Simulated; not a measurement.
Which input was changed? Model: hydrogen passivation and dissociation of interface defects with a spread of activation energies. Computed by a small Python program. Command: `OMP_NUM_THREADS=1 python calculate.py 3021077 3021078 out.jsonl passivation which`. One thread of a shared host (Intel(R) Xeon(R) Processor @ 2.30GHz), about 0.08 s of CPU time with the checks.

Active defects P react as P + H2 -> HP + H and HP -> P + H; released atomic hydrogen is removed. All defects start active. Activation energies are normally distributed, independently for the two reactions.

Inputs (values chosen for the exercise, close to those used for dangling bonds at Si/SiO2):
```
quantity,value,unit
defect density N_0,3.3e+12,cm^-2
mean passivation energy E_f,1.43,eV
spread s_f,0.12,eV
prefactor k_f0,4e-09,cm^3/s
mean dissociation energy E_d,2.83,eV
spread s_d,0.059,eV
prefactor k_d0,9.9e+12,1/s
dissolved hydrogen [H2],1.7e+17,cm^-3
anneal temperature T,650,K
anneal time t,73,s
```

Ambient: hydrogen.

Constants: k_B = 8.617333262e-05 eV/K.

Method. a = k_f0 [H2] exp(-E_f/k_B T), b = k_d0 exp(-E_d/k_B T); the active share of one kind of site is b/(a + b) + (a/(a + b)) exp(-(a + b) t). Full average: z from -5 to 5 in steps of 0.125 with normalised weights exp(-z^2/2), energy = mean + spread x z, over both energies.

Problem. One of these inputs alone was changed, within the range given: spread s_f (0.06 to 0.24); spread s_d (0.0295 to 0.118); prefactor k_d0 (4.95e+12 to 1.98e+13); prefactor k_f0 (2e-09 to 8e-09). Which one, and to what value?

Results:
```
run,active share,"active share, single energy",passivation rate a (1/s)
before,0.5611751,0.6664386,0.005559003
after,0.5526936,0.6664386,0.005559003
```

Solution.

Each candidate set to reproduce active share, and what it then gives:
```
candidate,range searched,value needed,"active share, single energy",passivation rate a (1/s)
spread s_f (eV),0.06 to 0.24,0.1400,0.66644,0.0055590
spread s_d (eV),0.0295 to 0.118,out of reach,-,-
prefactor k_d0 (1/s),4.95e+12 to 1.98e+13,out of reach,-,-
prefactor k_f0 (cm^3/s),2e-09 to 8e-09,4.219e-9,0.65182,0.0058628
```

Only spread s_f fits every result: it went from 0.12 to 0.140 eV. The next best candidate, prefactor k_f0, misses one result by 5.5 %.
